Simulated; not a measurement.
# From one set of inputs to another, one input at a time

Model: X-ray photoelectron analysis of a thin oxide on a semiconductor: attenuation lengths, thickness, angle series and band offsets. Computed by a small Python program. Command: `OMP_NUM_THREADS=1 python calculate.py 3112223 3112224 out.jsonl xps ladder`. One thread of a shared host (Intel(R) Xeon(R) Processor @ 2.30GHz), about 0.01 s of CPU time with the checks.

The same element is seen in the oxide and in the substrate, at nearly the same kinetic energy; films are flat and uniform, and the work function is ignored.

The inputs printed are set A. Set A is modelled on SiO2 on 4H-SiC; the values taken over come from a set modelled on SiO2 on silicon. Inputs not listed in the table keep their values of set A, so the rows need not describe a real material.

Inputs (values chosen for the exercise, modelled on SiO2 on 4H-SiC):
```
quantity,value,unit
photon energy,1486.6,eV
binding energy of the core level,100.5,eV
oxide density,2.26,g/cm^3
oxide formula mass,60.08,g/mol
valence electrons per oxide formula,16,-
oxide gap,8.87,eV
substrate density,3.21,g/cm^3
substrate formula mass,40.1,g/mol
valence electrons per substrate formula,8,-
substrate gap,3.26,eV
oxide thickness d,3.8,nm
emission angle from the normal,0,degrees
attenuation length over inelastic mean free path,0.9,-
carbon overlayer,0.92,nm
counts in the two peaks together,30000,-
valence band offset used to make the data,2.96,eV
"core level less valence band top, substrate",98.81,eV
"core level less valence band top, thick oxide",98.45,eV
field in the oxide,0.53,MV/cm
```

Method:
- TPP-2M: lambda = E/(E_p^2 [b ln(c E) - C/E + D/E^2]) in angstrom, E_p = 28.8 sqrt(N_v rho/M), b = -0.10 + 0.944/sqrt(E_p^2 + E_g^2) + 0.069 rho^0.1, c = 0.191/sqrt(rho), U = N_v rho/M, C = 1.97 - 0.91 U, D = 53.4 - 20.8 U, with E = photon energy less binding energy in eV.
- Attenuation length L = factor x lambda.
- R_0 = (rho_o/M_o) L_o/((rho_s/M_s) L_s); peak ratio R = I_ox/I_sub = R_0 [exp(d/(L_o cos theta)) - 1]; hence d = L_o cos theta ln(1 + R/R_0). A carbon layer weakens both peaks alike, by exp(-d_C/(L_o cos theta)) if its L is taken equal to L_o. This R_0 leaves out intrinsic losses from the substrate peak, so calibrated values can be larger.
- With x = d/(L_o cos theta): d ln d/d ln R = (1 - exp(-x))/x = -d ln d/d ln R_0; counting error of R = 1/sqrt(N f (1 - f)), f the oxide share, which times the sensitivity gives that of d; an angle error adds tan(theta) d theta; d is proportional to L_o at fixed R_0. Assumed errors: 5 % in R_0, 1 degree, 5 % in L_o.
- Valence band offset = (E_core - E_v)(substrate) - (E_core - E_v)(oxide) + (core level separation at the interface, oxide less substrate). The separation is made here from the given offset; a uniform field F that raises the binding energy towards the surface shifts the oxide peak by e F <z>, <z> = d/(1 - exp(-x)) - d/x, x = d/(L_o cos theta), being the mean distance from the interface. Conduction band offset = oxide gap - substrate gap - valence band offset.

Each row keeps all changes above it:
```
input moved,from,to,L in the oxide (nm),apparent valence band offset (eV),counting error of d (%)
set A,-,-,3.4675,3.0787,0.70541
oxide density (g/cm^3),2.26,2.16,3.5036,3.0786,0.70699
photon energy (eV),1486.6,650,1.7369,3.0948,0.61708
field in the oxide (MV/cm),0.53,0.74,1.7369,3.1482,0.61708
counts in the two peaks together,30000,70000,1.7369,3.1482,0.40397
oxide thickness d (nm),3.8,3,1.7369,3.1015,0.40724
oxide gap (eV),8.87,9.03,1.7498,3.1013,0.40836
attenuation length over inelastic mean free path,0.9,0.86,1.6720,3.1025,0.40614
```

L in the oxide goes from 3.47 to 1.67, a factor 0.482 in all. The largest single move comes from photon energy (a factor 0.496). Apparent valence band offset goes from 3.08 to 3.10, a factor 1.008 in all. The largest single move comes from field in the oxide (a factor 1.017), and oxide thickness d works against it (a factor 0.9852). Counting error of d goes from 0.705 to 0.406, a factor 0.576 in all. The largest single move comes from counts in the two peaks together (a factor 0.655). The single moves hold for this order of the switches; the total does not depend on the order.

Extremes, crossings and ranges named in words are read from the listed rows.
